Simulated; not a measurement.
Sublimation growth of silicon carbide: vapour species, transport through an inert gas, growth rate and heat balance: one step, computed by a small program. Command: `OMP_NUM_THREADS=1 python calculate.py 3120434 3120435 out.jsonl pvt walk`. One thread of a shared host (Intel(R) Xeon(R) Processor @ 2.30GHz), about 0.01 s of CPU time with the checks.

One-dimensional transport from source to seed; both surfaces are in equilibrium with SiC and carbon. Silicon is in excess in the vapour, so the carbon flux sets the growth. Molar volume of SiC 12.47 cm^3/mol; masses 28.09, 68.18 and 52.11 g/mol for Si, Si2C and SiC2.

Task: Transport and growth rate. log10(p_i/Pa) = A_i - B_i/T. D = D0 (T_m/273)^n (1e5/p) at the mean temperature T_m. Flux of species i: J_i = (p_source - p_seed)/(R_d + R_i), R_d = k_B T_m L/D, R_i = 2 sqrt(2 pi m_i k_B T_m)/alpha for the two surfaces. Growth rate = (J_Si2C + 2 J_SiC2) V_m/N_A. Excess silicon = (J_Si + 2 J_Si2C + J_SiC2)/(J_Si2C + 2 J_SiC2) - 1.

Inputs (values chosen for the exercise, of the order of those over SiC in contact with graphite):
```
quantity                         value    unit
A(Si)                            12.83       -
B(Si)                            27520       K
A(Si2C)                          14.84       -
B(Si2C)                          34220       K
A(SiC2)                          15.09       -
B(SiC2)                          34120       K
seed temperature T                2330       K
source less seed temperature        87       K
gap L                              5.5      cm
inert gas pressure p              1900      Pa
diffusivity at 273 K and 1e5 Pa   0.15  cm^2/s
temperature exponent of D         1.73       -
sticking coefficient alpha           1       -
boule length                       1.4      cm
```

Constants: k_B = 1.380649e-23 J/K; u = 1.6605390666e-27 kg; N_A = 6.02214076e+23 1/mol.

Give: D; R_d/R_i for SiC2; fluxes; growth rate; excess silicon per SiC grown; time for the boule at this rate.

Result:

D = 332.81 cm^2/s

R_d/R_i for SiC2 = 202.86

fluxes (1/(cm^2 s)): Si 3.1927e+16, Si2C 6.2147e+15, SiC2 1.2147e+16

growth rate = 0.022742 mm/h

excess silicon per SiC grown = 0.85210

time for the boule at this rate = 615.60 h

Diffusion through the gas limits the rate. These fluxes carry 0.85 silicon atoms per SiC beyond what growth needs; they must escape or react with the walls, and the source is left rich in carbon.
